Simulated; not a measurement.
# Changing the iron density [Fe]

Model: photoconductance decay in a wafer: bulk and surface recombination modes, and iron detection by pair splitting. Computed by a small Python program. Command: `OMP_NUM_THREADS=1 python calculate.py 3113515 3113516 out.jsonl pcd sweep`. One thread of a shared host (Intel(R) Xeon(R) Processor @ 2.30GHz), about 0.04 s of CPU time with the checks.

Both faces of the wafer have the same S; injection is low and all coefficients are constant. x runs from -W/2 to W/2.

Inputs (values chosen for the exercise, modelled on p-type silicon):
```
quantity                                   value         unit
thickness W                                  725   micrometre
diffusivity D                               28.5       cm^2/s
bulk lifetime tau_b without iron             190  microsecond
surface recombination velocity S           14000         cm/s
electron cross section of Fe_i           4.2e-15         cm^2
effective electron cross section of FeB  2.6e-16         cm^2
thermal velocity v_th                    1.1e+07         cm/s
```

Method:
- Even modes cos(a x) obey b tan b = S W/(2 D) with b = a W/2, odd modes sin(a x) obey -b cot b = S W/(2 D); each decays at the rate 1/tau_b + D a^2.
- tau_eff is the decay time of the first mode. The surface time is 1/(D a^2) of that mode; shortcuts for it are W/(2 S), W^2/(pi^2 D) and their sum, whose error is sum/surface time - 1.
- Low-injection rates add: 1/tau = 1/tau_eff + v_th sigma [Fe], with sigma of FeB before and of Fe_i after the pairs are split; [Fe] = C (1/tau_after - 1/tau_before), C = 1/(v_th (sigma_i - sigma_FeB)); a 1 % change needs about [Fe] = 0.01 C/tau_eff. The value for FeB is an effective one that includes re-emission from its level.

One run for each value; columns: (1) iron density [Fe] (1/cm^3); (2) lifetime after splitting (microsecond); (3) lifetime with pairs (microsecond); (4) drop of the lifetime (%):
```
(1)          (2)     (3)         (4)
1.00e+09  18.763  18.778  8.1320e-02
3.20e+09  18.728  18.776  2.5973e-01
1.00e+10  18.618  18.769  8.0690e-01
3.20e+10  18.272  18.747  2.5341e+00
1.00e+11  17.280  18.679  7.4893e+00
3.20e+11  14.699  18.462  2.0385e+01
1.00e+12  10.055  17.822  4.3580e+01
3.20e+12   4.973  16.025  6.8968e+01
1.00e+13   1.941  12.218  8.4115e+01
```

Over the rows, lifetime after splitting (microsecond) falls from 18.8 to 1.94 (exponent d ln y / d ln x -0.0016 between the first rows and -0.83 between the last); lifetime with pairs (microsecond) falls from 18.8 to 12.2 (exponent d ln y / d ln x -1.0e-4 between the first rows and -0.24 between the last); drop of the lifetime (%) rises from 0.0813 to 84.1 (exponent d ln y / d ln x 1.00 between the first rows and 0.17 between the last).

Extremes, crossings and ranges named in words are read from the listed rows.
